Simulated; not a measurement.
Changing the temperature T: Ellingham lines: oxide stability, oxygen pressures, gas ratios and reactions at interfaces. Computed by a small Python program. Command: `OMP_NUM_THREADS=1 python calculate.py 3005318 3005319 out.jsonl elling sweep`. One thread of a shared host (Intel(R) Xeon(R) Processor @ 2.30GHz), about 0.01 s of CPU time with the checks.

dG = dH - T dS with constant dH and dS, pure solids at unit activity unless said otherwise, pressures in bar. The gas reaction is 2 H2 + O2 -> 2 H2O. Melting, changes of phase, lower oxides and carbides, which would bend or add lines, are left out.

Inputs (values chosen for the exercise, modelled on Ta2O5 (oxide 1) and SiO2 (oxide 2)):
```
quantity,value,unit
dH of oxide 1,-811.5,kJ/mol O2
dS of oxide 1,-161,J/(mol K)
dH of oxide 2,-914.5,kJ/mol O2
dS of oxide 2,-174,J/(mol K)
dH of the gas reaction,-492,kJ/mol O2
dS of the gas reaction,-110,J/(mol K)
"metal atoms per O2 in oxide 1, n",0.8,-
activity of metal 1 in an alloy,0.0089,-
"gas ratio supplied, reducing over oxidising",6.9e+06,-
dH of 2 C + O2 -> 2 CO,-223,kJ/mol O2
dS of 2 C + O2 -> 2 CO,175,J/(mol K)
```

Reactions per mole of O2: 4/5 Ta + O2 -> oxide 1; Si + O2 -> oxide 2. Gas buffer: H2/H2O.

Constants: R = 8.314462618 J/(mol K).

Method:
- dG = dH - T dS; metal and oxide coexist at log10 p(O2) = dG/(R T ln 10).
- Metal 2 + oxide 1 -> metal 1 + oxide 2 has dG_x = dG_2 - dG_1 per mole of O2 moved. With metal 1 dissolved at activity a the reaction gains n R T ln a; it is at equilibrium for log10 a* = -dG_x/(n R T ln 10). The lines cross at T_x = (dH_2 - dH_1)/(dS_2 - dS_1).
- log10 p(O2) of the gas = dG_gas/(R T ln 10) - 2 log10(ratio); an oxide is in equilibrium with the ratio log10 r* = (dG_gas - dG_oxide)/(2 R T ln 10).
- With r* the gas ratio in equilibrium with oxide 1 (a higher ratio reduces it), r* = ratio at T_r = (dH_gas - dH_1)/(dS_gas - dS_1 + 2 R ln ratio), given only if between 300 and 2500 K. Carbon reduces oxide 1 at 1 bar of CO above T_C = (dH_C - dH_1)/(dS_C - dS_1); log10 p(CO) at T = (dG_1 - dG_C)/(2 R T ln 10).

One run for each value:
```
temperature T (K),log10 p(O2) of oxide 1,log10 p(O2) of oxide 2,log10 p(O2) of the gas,log10 r* of oxide 1,log10 a*,log10 p(CO)
500,-76.37,-86.45,-59.33,15.36,12.60,-21.96
638,-58.03,-65.78,-48.21,11.75,9.69,-15.32
775,-46.28,-52.55,-41.09,9.43,7.83,-11.06
912,-38.07,-43.29,-36.11,7.82,6.53,-8.08
1050,-31.96,-36.40,-32.41,6.62,5.56,-5.86
1190,-27.21,-31.05,-29.53,5.68,4.80,-4.14
1320,-23.70,-27.10,-27.40,4.99,4.25,-2.87
1460,-20.62,-23.63,-25.53,4.38,3.76,-1.75
1600,-18.08,-20.77,-23.99,3.88,3.35,-0.83
```

Over the rows, log10 p(O2) of oxide 1 rises from -76.4 to -18.1; log10 p(O2) of oxide 2 rises from -86.4 to -20.8; log10 p(O2) of the gas rises from -59.3 to -24.0. Against 1/T, log10 p(O2) of oxide 1 is a straight line of slope dH/(R ln 10) = -42390 K.

Extremes, crossings and ranges named in words are read from the listed rows.
